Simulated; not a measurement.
# Changing the depth of the damage R_p

Model: transient enhanced diffusion after implantation: plus-n interstitials, dissolving clusters and loss to the surface. Computed by a small Python program. Command: `OMP_NUM_THREADS=1 python calculate.py 3019932 3019933 out.jsonl ted sweep`. One thread of a shared host (Intel(R) Xeon(R) Processor @ 2.30GHz), about 0.01 s of CPU time with the checks.

The implant leaves n Q interstitials in clusters at depth R_p. While clusters last they hold the free interstitials at a supersaturation S = C_I/C_I*; interstitials drain to the surface, and the part f_I of the dopant diffusion that uses interstitials speeds up in proportion to S.

Inputs (values chosen for the exercise, modelled on phosphorus in silicon):
```
quantity,value,unit
dopant prefactor D0,4.01,cm^2/s
dopant activation energy E,3.65,eV
interstitial share f_I of the diffusion,1,-
prefactor of D_I C_I*,2e+26,1/(cm s)
activation energy of D_I C_I*,4.91,eV
prefactor S0 of the supersaturation,0.00017,-
energy E_S of the supersaturation,1.72,eV
implant dose Q,8.3e+13,1/cm^2
interstitials kept per ion n,1.2,-
surface recombination length L_s,16,nm
starting width of the dopant profile sigma_0,12,nm
anneal (peak) temperature T,825,C
hold time t,1.1,s
```

Anneal: isothermal.

Constants: k_B = 8.617333262e-05 eV/K.

Method:
- D* = D0 exp(-E/(k_B T)); D_I C_I* = P0 exp(-E_I/(k_B T)); S = 1 + S0 exp(E_S/(k_B T)); flux to the surface J = D_I C_I* (S - 1)/(R_p + L_s); D/D* = f_I S + (1 - f_I)/S, taking vacancies as depleted to 1/S. 1 nm = 1e-7 cm.
- Temperatures in kelvin are T(C) + 273.15.
- The clusters last tau = n Q/J. If they dissolve fully at this T, the extra budget is (D/D* - 1) D* tau.
- Isothermal: T is constant for the time t. Integrate dN/dt = -J while N > 0 from N = n Q, and d(Dt)/dt = D* (D/D*) while N > 0, D* afterwards; sigma^2 = sigma_0^2 + 2 (Dt).

One run for each value:
```
depth of the damage R_p (nm),duration tau (s),extra budget if complete (cm^2),final width sigma (nm)
2.0,2.302,2.1788e-12,18.769
4.1,2.570,2.4329e-12,18.769
8.4,3.120,2.9534e-12,18.769
17.0,4.220,3.9944e-12,18.769
35.0,6.521,6.1731e-12,18.769
72.0,11.252,1.0652e-11,18.769
150.0,21.226,2.0093e-11,18.769
300.0,40.406,3.8249e-11,18.769
```

Over the rows, duration tau (s) rises from 2.30 to 40.4 (exponent d ln y / d ln x 0.15 between the first rows and 0.93 between the last); extra budget if complete (cm^2) rises from 2.18e-12 to 3.82e-11 (exponent d ln y / d ln x 0.15 between the first rows and 0.93 between the last); final width sigma (nm) does not change. Both scale with R_p + L_s, so well below L_s = 16 nm a shallower implant gains little.

Caution (all rows): a constant S is a simplification: real clusters ripen, so S falls during the anneal; extrinsic diffusion, dopant clustering and the effect of the surface on the dopant profile are ignored.

Extremes, crossings and ranges named in words are read from the listed rows.
